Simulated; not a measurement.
What moves the results: virtual-crystal alloy A(1-x)B(x) in sp3s* tight binding. A value that a table varies takes the place of the one given here.

sp3s* tight binding, nearest neighbours only: anion (a) at 0, cation (c) at a/4 (1,1,1), orbitals s, px, py, pz, s* on each; k in units of 2 pi/a. With phases e_j = exp(i (pi/2) k.n_j) for n = (1,1,1), (1,-1,-1), (-1,1,-1), (-1,-1,1): g0 = (e1+e2+e3+e4)/4, g1 = (e1+e2-e3-e4)/4, g2 = (e1-e2+e3-e4)/4, g3 = (e1-e2-e3+e4)/4. The diagonal holds the levels Esa, Epa, Exa (s*) and Esc, Epc, Exc. Anion-cation block: <sa|sc> = Vss g0; <sa|xc> = Vsapc g1; <xa|sc> = -Vscpa g1; <xa|xc> = Vxx g0; <xa|yc> = <ya|xc> = Vxy g3, <xa|zc> = <za|xc> = Vxy g2, <ya|zc> = <za|yc> = Vxy g1; <s*a|xc> = Vxapc g1; <xa|s*c> = -Vpaxc g1; y and z take g2 and g3 in place of g1; s-s* and s*-s* vanish.

Virtual crystal: a(x) = (1 - x) aA + x aB (Vegard); the six levels are averaged linearly; the seven couplings follow Harrison's rule, V(x) a(x)^2 = (1 - x) V_A aA^2 + x V_B aB^2. No spin-orbit coupling and no disorder. Gaps are measured from the top of the valence band at Gamma; the Delta value is the minimum on (kx,0,0) for kx from 0.5 to 1.

Inputs chosen for the exercise (A near a published set for InAs, B for GaAs; such sets place X and L only to about 0.5 eV; not measured data):

| symbol | value | unit | meaning |
|---|---|---|---|
| aA | 6.057 | angstrom | lattice constant of A |
| aB | 5.657 | angstrom | of B |
| pA | (-9.56, 0.909, -2.727, 3.721, 7.415, 6.741, -5.606, 1.837, 4.478, 3.036, 5.432, 3.361, 3.913) | eV | order Esa, Epa, Esc, Epc, Exa, Exc, Vss, Vxx, Vxy, Vsapc, Vscpa, Vxapc, Vpaxc |
| pB | (-8.371, 1.043, -2.655, 3.665, 8.592, 6.762, -6.436, 1.962, 5.092, 4.486, 5.806, 4.844, 4.803) | eV | the same for B |
| x | 0.71 |  | fraction of B |

## Gaps across the alloy

Bowing b from E(x) = (1 - x) E(0) + x E(1) - b x (1 - x), taken at x = 0.5.

Gaps (eV):

| x | a (angstrom) | Gamma | Delta | L |
|---|---|---|---|---|
| 0.000 | 6.0570 | 0.4198 | 2.2914 | 1.3620 |
| 0.125 | 6.0070 | 0.5438 | 2.2476 | 1.3873 |
| 0.250 | 5.9570 | 0.6720 | 2.2062 | 1.4168 |
| 0.375 | 5.9070 | 0.8044 | 2.1678 | 1.4509 |
| 0.500 | 5.8570 | 0.9413 | 2.1327 | 1.4898 |
| 0.625 | 5.8070 | 1.0826 | 2.1012 | 1.5336 |
| 0.750 | 5.7570 | 1.2286 | 2.0737 | 1.5824 |
| 0.875 | 5.7070 | 1.3793 | 2.0506 | 1.6365 |
| 1.000 | 5.6570 | 1.5347 | 2.0323 | 1.6959 |

bowing (eV): Gamma 0.144, Delta 0.117, L 0.157

How do the results move?

The lowest valley is Gamma throughout. The bowing is +0.144 (Gamma), +0.117 (Delta) and +0.157 eV (L); a positive value means that the gap sags below the straight line. The virtual crystal leaves out the part of the bowing that comes from disorder and bond relaxation, and this model places the Delta and L valleys only roughly, so crossings, or their absence, can differ from those of the real alloy.

## Two ways to average the couplings

The gaps with the 1/a^2 rule and with a plain linear average of all thirteen parameters.

Gaps (eV):

| x | Gamma | Delta | L | Gamma, linear | Delta, linear | L, linear |
|---|---|---|---|---|---|---|
| 0.10 | 0.5187 | 2.2561 | 1.3819 | 0.5256 | 2.2484 | 1.3819 |
| 0.25 | 0.6720 | 2.2062 | 1.4168 | 0.6868 | 2.1907 | 1.4175 |
| 0.50 | 0.9413 | 2.1327 | 1.4898 | 0.9619 | 2.1135 | 1.4921 |
| 0.75 | 1.2286 | 2.0737 | 1.5824 | 1.2446 | 2.0606 | 1.5853 |
| 0.90 | 1.4100 | 2.0465 | 1.6480 | 1.4178 | 2.0406 | 1.6497 |

What does this show?

At x = 0.5 the two rules differ by -20.6 (Gamma), +19.1 (Delta) and -2.4 meV (L), with lattice constants 6.60 % apart: in terms of bowing, b = 4 times the sag at x = 0.5, the rule adds +0.082, -0.077 and +0.009 eV. The ends x = 0 and 1 are the same under both rules.

## Composition and lattice constants

Gaps of the alloy. Each row changes one parameter from the base and keeps the others.

Results:

| case | gap Gamma (eV) | gap Delta (eV) | gap L (eV) | kx of the Delta minimum |
|---|---|---|---|---|
| base | 1.1814 | 2.0820 | 1.5662 | 1.000 |
| x = 0.66 | 1.1230 | 2.0930 | 1.5467 | 1.000 |
| aA = 6.178 angstrom | 1.1788 | 2.0863 | 1.5666 | 1.000 |
| aB = 5.77 angstrom | 1.1851 | 2.0778 | 1.5664 | 1.000 |

What can be read from the table?

The largest shifts from the base row, up to three for each result and ties (the steps differ in size, so this ranks the rows, not the parameters). gap Gamma (eV): x -0.0583, aB +0.0037, aA -0.0026. gap Delta (eV): x +0.0110, aA +0.0043, aB -0.0042. gap L (eV): x -0.0195, aA +0.0003, aB +0.0002. kx of the Delta minimum: unchanged at the printed digits by x, aA and aB. The lattice constants enter only through the weights of the couplings.

Computed by a small Python program: `OMP_NUM_THREADS=1 python calculate.py 1481793 1481794 out.jsonl` (the numbers bound the seed that draws the inputs); one thread of a shared host (Intel(R) Xeon(R) Processor @ 2.30GHz), about 0.05 s for the whole set of steps.
